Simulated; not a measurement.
Diffusion-limited precipitation (Ham) of oxygen in silicon, with curvature and internal gettering. From oxygen precipitated back to precipitate density N. Computed by a small Python program. Command: `OMP_NUM_THREADS=1 python calculate.py 3010380 3010381 out.jsonl oxyprecip inv`. One thread of a shared host (Intel(R) Xeon(R) Processor @ 2.30GHz), about 0.03 s of CPU time with the checks.

N equal spheres grow from a supersaturated solution; each draws the steady flux of an isolated sphere, and the matrix concentration C falls as they grow.

Inputs (values chosen for the exercise, modelled on interstitial oxygen and iron in Czochralski silicon): oxygen concentration C0 = 7.3e+17 1/cm^3; solubility prefactor = 8.5e+22 1/cm^3; solubility energy = 1.51 eV; diffusion prefactor = 0.15 cm^2/s; diffusion energy = 2.54 eV; oxygen density in the precipitate C_p = 4.6e+22 1/cm^3; interface energy gamma = 0.46 J/m^2; starting radius r0 = 2.8 nm; temperature T = 950 C; time t = 0.67 h.

Constants: k_B = 8.617333262e-05 eV/K; k_B = 1.380649e-23 J/K.

Method:
- C* and D are prefactor x exp(-energy/(k_B T)); S = C0/C*; capillary length l = 2 gamma/(C_p k_B T); critical radius r_c = l/ln S (strain ignored).
- Temperatures in kelvin are T(C) + 273.15.
- dr/dt = D (C - C* exp(l/r))/(C_p r), C = C0 - (4 pi/3) N C_p (r^3 - r0^3), integrated adaptively (tolerance 1e-10); oxygen precipitated = C0 - C, its share of the excess = (C0 - C)/(C0 - C*).

Task: A run gave the result below. Find the precipitate density N, known to lie between 3.4e+11 and 1.2e+12 1/cm^3.

oxygen precipitated = 2.901077e+16 1/cm^3

Result:

Each step takes the trial c = (a f_b - b f_a)/(f_b - f_a), f being the result less the target and a, b, c the logarithms of the listed values; c replaces end b, the old b replaces a if the sign of f changed, and otherwise f_a is halved.

Scan of the range:
```
precipitate density N (1/cm^3)  oxygen precipitated (1/cm^3)
3.40e+11                                         1.71600e+16
4.20e+11                                         2.11222e+16
5.18e+11                                         2.59374e+16
6.39e+11                                         3.18250e+16
7.88e+11                                         3.89882e+16
9.73e+11                                         4.77511e+16
1.20e+12                                         5.83088e+16
```

False position (Illinois rule, in the logarithm of the input) inside the bracket:
```
step        end a        end b        trial  oxygen precipitated (1/cm^3)
1     5.18000e+11  6.39000e+11  5.77992e+11                   2.88644e+16
2     6.39000e+11  5.77992e+11  5.80866e+11                   2.90043e+16
3     6.39000e+11  5.80866e+11  5.81121e+11                   2.90167e+16
4     5.80866e+11  5.81121e+11  5.81000e+11                   2.90108e+16
5     5.81121e+11  5.81000e+11  5.81000e+11                   2.90108e+16
```

Oxygen precipitated rises at every point of a 13-point scan of the range (every second point is shown), so one value fits; it is bracketed by 5.18e11 and 6.39e11. Answer: precipitate density N = 5.810e11 1/cm^3.
